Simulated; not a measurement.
Changing the high-frequency permittivity eps_inf: electron mobility of a polar semiconductor by Rode's iterative solution of the Boltzmann equation. Computed by a small Python program. Command: `OMP_NUM_THREADS=1 python calculate.py 3010434 3010435 out.jsonl rode sweep`. One thread of a shared host (Intel(R) Xeon(R) Processor @ 2.30GHz), about 0.02 s of CPU time with the checks.

The distribution is f(E) + e F l(E) (-df/dE) cos(theta) for a weak field F, theta counted from the force; l(E) is a mean free path. Elastic processes enter by their momentum rate, polar optical phonons by out- and in-scattering terms. One valley only: where upper valleys lie close, measured mobilities are lower. The density n is prescribed, even where a narrow-gap material would have more intrinsic carriers.

Inputs (values chosen for the exercise, modelled on AlN): effective mass m = 0.336 m_0; non-parabolicity alpha = 0.092 1/eV; static permittivity eps_s = 8.5; density rho = 3260 kg/m^3; sound velocity v_l = 11100 m/s; acoustic deformation potential D_A = 9.9 eV; optical phonon energy hbar w = 112 meV; piezoelectric coupling K = 0.11; electron density n = 3.4e+16 1/cm^3; compensation ratio C = 0; temperature T = 250 K; grid points per phonon energy s = 8; iteration cap = 200.

Band: Kane. Elastic processes: acoustic, piezoelectric, impurity.

Constants: k_B = 8.617333262e-05 eV/K; m_0 = 9.1093837015e-31 kg; e = 1.602176634e-19 C; hbar = 1.054571817e-34 J s; eps_0 = 8.8541878128e-12 F/m; k_B = 1.380649e-23 J/K; hbar = 6.582119569e-16 eV s.

Method:
- Kane band: hbar^2 k^2/(2 m) = E (1 + alpha E), speed v = hbar k/(m (1 + 2 alpha E)), states per spin, volume and energy g(E) = m k (1 + 2 alpha E)/(2 pi^2 hbar^2); overlap factors are set to 1. Masses are multiplied by m_0 and all formulas are in SI units.
- The reduced Fermi level eta = E_F/(k_B T) solves n = 2 Z int g f dE with f = 1/(1 + exp(x - eta)) (Z = 1 unless valleys are given); screening length L_s = sqrt(eps_s eps_0 k_B T/(e^2 dn/deta)), dn/deta = 2 Z int g f (1 - f) dE.
- Integrals over x = E/(k_B T) use 160 Gauss-Legendre points in u = sqrt(x) from 0 to sqrt(max(eta, 0) + 32).
- N_I = n (1 + C)/(1 - C).
- Phonon occupation N_q = 1/(exp(hbar w/(k_B T)) - 1).
- Acoustic deformation potential (elastic, equipartition, absorption and emission together): 1/tau = 2 pi k_B T D_A^2 g(E)/(hbar rho v_l^2).
- Piezoelectric (elastic, unscreened, momentum relaxation): 1/tau = e^2 K^2 k_B T m (1 + 2 alpha E)/(2 pi eps_s eps_0 hbar^3 k), with alpha = 0 for a parabolic band.
- Singly charged impurities, momentum relaxation: 1/tau = N_I e^4 m (1 + 2 alpha E) Phi/(8 pi (eps_s eps_0)^2 hbar^3 k^3), with alpha = 0 for a parabolic band.
- Brooks-Herring: Phi = ln(1 + b) - b/(1 + b), b = 4 k^2 L_s^2.
- Polar optical, unscreened: W = e^2 w (1/eps_inf - 1/eps_s) m (1 + 2 alpha E') ln|(k + k')/(k - k')| / (4 pi eps_0 hbar^2 k), times N_q for absorption (E' = E + hbar w) and N_q + 1 for emission (E' = E - hbar w > 0), with alpha = 0 for a parabolic band; mean cosine of the angle <cos> = (k^2 + k'^2)/(2 k k') - 1/ln|(k + k')/(k - k')|.
- Energy grid E_j = (j + 1/2) hbar w/s, j = 0, 1, ..., up to (max(eta, 0) + 18) k_B T, so that E_j +/- hbar w are grid points; l = 0 beyond the grid; integrals are sums times the spacing.
- With f' = f(E'): out-scattering S_o = sum over absorption and emission of W (1 - f')/(1 - f); nu = sum of elastic rates; the in-scattering weights are c+ = W_abs <cos> (1 - f')/(1 - f) for E' = E + hbar w and c- likewise for emission.
- Iteration: l_new(E) = [v(E) + c+ l(E + hbar w) + c- l(E - hbar w)]/(nu + S_o), from l = 0.
- mu = e sum g v l f (1 - f) / (3 k_B T sum g f) over the grid; stop when mu changes by less than 1e-8 of itself.
- Self-energy RTA: l = v/(nu + S_o), the first iteration. Momentum RTA: l = v/(nu + S_o - c+ v(E + hbar w)/v - c- v(E - hbar w)/v), listed only where the denominator is positive on the whole grid. The polar-only value solves the same system with nu = 0; the elastic value takes l = v/nu.

One run for each value; columns: (1) high-frequency permittivity eps_inf; (2) polar-phonon mobility (cm^2/(V s)); (3) mobility mu (cm^2/(V s)); (4) error of the self-energy RTA (%):
```
(1)          (2)     (3)      (4)
3.40  2.7154e+03   947.8  -6.9995
4.78  5.2338e+03  1146.7  -4.9778
5.48  7.3910e+03  1228.8  -4.1021
6.17  1.0786e+04  1300.9  -3.3136
6.86  1.7038e+04  1366.7  -2.5792
7.55  3.2371e+04  1430.2  -1.8596
8.24  1.2909e+05  1508.6  -0.9389
```

Give the missing row, high-frequency permittivity eps_inf = 4.09.

Computed row; columns: (1) high-frequency permittivity eps_inf; (2) polar-phonon mobility (cm^2/(V s)); (3) mobility mu (cm^2/(V s)); (4) error of the self-energy RTA (%):
```
(1)          (2)     (3)      (4)
4.09  3.7776e+03  1054.4  -5.9334
```

Interpolating between the two neighbouring rows (linearly) misses most in polar-phonon mobility (cm^2/(V s)), by 5.2 %. Over the rows, polar-phonon mobility (cm^2/(V s)) rises from 2720 to 129000 (exponent d ln y / d ln x 1.8 between the first rows and 16 between the last); mobility mu (cm^2/(V s)) rises from 948 to 1510 (exponent d ln y / d ln x 0.58 between the first rows and 0.61 between the last); error of the self-energy RTA (%) rises from -7.00 to -0.939 (exponent d ln y / d ln x -0.89 between the first rows and -7.8 between the last). The polar mobility times (1/eps_inf - 1/eps_s) is constant: 479.2 in the first row and 479.2 in the last.
